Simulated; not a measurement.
Changing the anneal temperature T: interdiffusion of a quantum well during annealing: blurred potential and shift of the confined levels. Computed by a small Python program. Command: `OMP_NUM_THREADS=1 python calculate.py 3011423 3011424 out.jsonl qwi sweep`. One thread of a shared host (Intel(R) Xeon(R) Processor @ 2.30GHz), about 0.09 s of CPU time with the checks.

A square well of width w is blurred by Fick diffusion with a constant coefficient; band offsets are linear in composition, masses are uniform, and strain and excitons are ignored.

Inputs (values chosen for the exercise, modelled on GaAs in AlGaAs): well width w = 5.3 nm; electron mass m_e = 0.0682 m_0; hole mass m_h = 0.398 m_0; conduction offset V_c = 0.28 eV; valence offset V_v = 0.12 eV; prefactor D0 = 0.069 cm^2/s; activation energy E = 3.7 eV; anneal time t = 420 s.

Constants: k_B = 8.617333262e-05 eV/K; hbar^2/(2 m_0) = 3.80998212 eV angstrom^2.

Method:
- D = D0 exp(-E/(k_B T)); L = sqrt(D t); share of well material at the centre erf(w/(4L)); 1 nm = 1e-7 cm.
- Temperatures in kelvin are T(C) + 273.15.
- With L = sqrt(D t) and the share at the centre erf(w/(4L)). After the anneal: V(z) = V {1 - (1/2)[erf((w/2 - z)/(2L)) + erf((w/2 + z)/(2L))]}, energies counted from the original well bottom. Finite differences on 3000 points over |z| < w/2 + 6L + 25 nm; shifts are taken against the same grid with cell-averaged square steps.
- Rise of the bottom = V (1 - share at the centre). Overlap = |<electron|hole>|^2.

One run for each value:
```
anneal temperature T (C)  blue shift of the transition (meV)  diffusion length L (nm)  share at the centre
770                                                    0.244                  0.06211               1.0000
790                                                    0.525                  0.09147               1.0000
810                                                    1.085                  0.13280               1.0000
830                                                    2.177                  0.19022               1.0000
850                                                    4.222                  0.26901               1.0000
890                                                   14.528                  0.51909               0.9997
910                                                   25.713                  0.70915               0.9918
930                                                   43.497                  0.95881               0.9493
```

Give the missing row, anneal temperature T (C) = 870.

Computed row:
```
anneal temperature T (C)  blue shift of the transition (meV)  diffusion length L (nm)  share at the centre
870                                                    7.950                  0.37584               1.0000
```

Interpolating between the two neighbouring rows (linearly) misses most in blue shift of the transition (meV), by 18 %. Over the rows, blue shift of the transition (meV) rises from 0.244 to 43.5; diffusion length L (nm) rises from 0.0621 to 0.959; share at the centre falls from 1.00 to 0.949, flat over part of the range. The apparent activation energy of the shift is 3.66 eV between the first rows and 3.22 eV between the last, against E = 3.7 eV: only small shifts measure E directly.
